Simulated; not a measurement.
Monte Carlo simulation of one carrier in a uniform electric field: one step, computed by a small program.

The force e F acts along +z. Flights end at the constant total rate Gamma; the part of Gamma that the real rates do not fill is self-scattering, which leaves k unchanged. One valley, no impurities and no intervalley scattering.

Problem. Flight 1. Kane band: hbar^2 k^2/(2 m) = E (1 + alpha E), speed v = hbar k/(m (1 + 2 alpha E)), states per spin, volume and energy g(E) = m k (1 + 2 alpha E)/(2 pi^2 hbar^2); overlap factors are set to 1. Masses are multiplied by m_0 and all formulas are in SI units. Flight: t = -ln(r1)/Gamma; k_z grows by e F t/hbar; E follows from the band; dz = (E_end - E_start)/(e F). Use row 1 of the random numbers.

Inputs (values chosen for the exercise, modelled on InP): effective mass m = 0.0798 m_0; non-parabolicity alpha = 0.78 1/eV; lattice temperature T = 300 K; electric field F = 0.15 kV/cm.

Crystal: polar. Band: Kane.

starting wave vector (1/nm): [-0.098, -0.17, 0.094]

Random numbers (0.02 to 0.98, from up to 60 sets tried for early real events), one row a flight, columns r1, r2, r3, r4:
$$\begin{pmatrix}
0.0998 & 0.0275 & 0.4118 & 0.4605 \\
0.7019 & 0.2979 & 0.4016 & 0.3172 \\
0.8088 & 0.7761 & 0.4333 & 0.8169 \\
0.0324 & 0.2430 & 0.9305 & 0.3899 \\
0.9611 & 0.9283 & 0.3432 & 0.3546 \\
0.7840 & 0.7227 & 0.0463 & 0.6977 \\
0.5371 & 0.4944 & 0.9061 & 0.1104
\end{pmatrix}$$

Gamma = 19.63099 1e12/s

Constants: e = 1.602176634e-19 C; hbar = 1.054571817e-34 J s; m_0 = 9.1093837015e-31 kg.

Give: flight time t; k at the end of the flight; energy at the end; displacement dz.

Solution.

flight time t = 117.40 fs

k at the end of the flight (1/nm): [-0.09800, -0.17000, 0.09668]

energy at the end = 22.452 meV

displacement dz = 15.690 nm

The run behind this took 2.8 s on one thread of Intel Xeon at 2.3 GHz. The host was shared with other jobs.
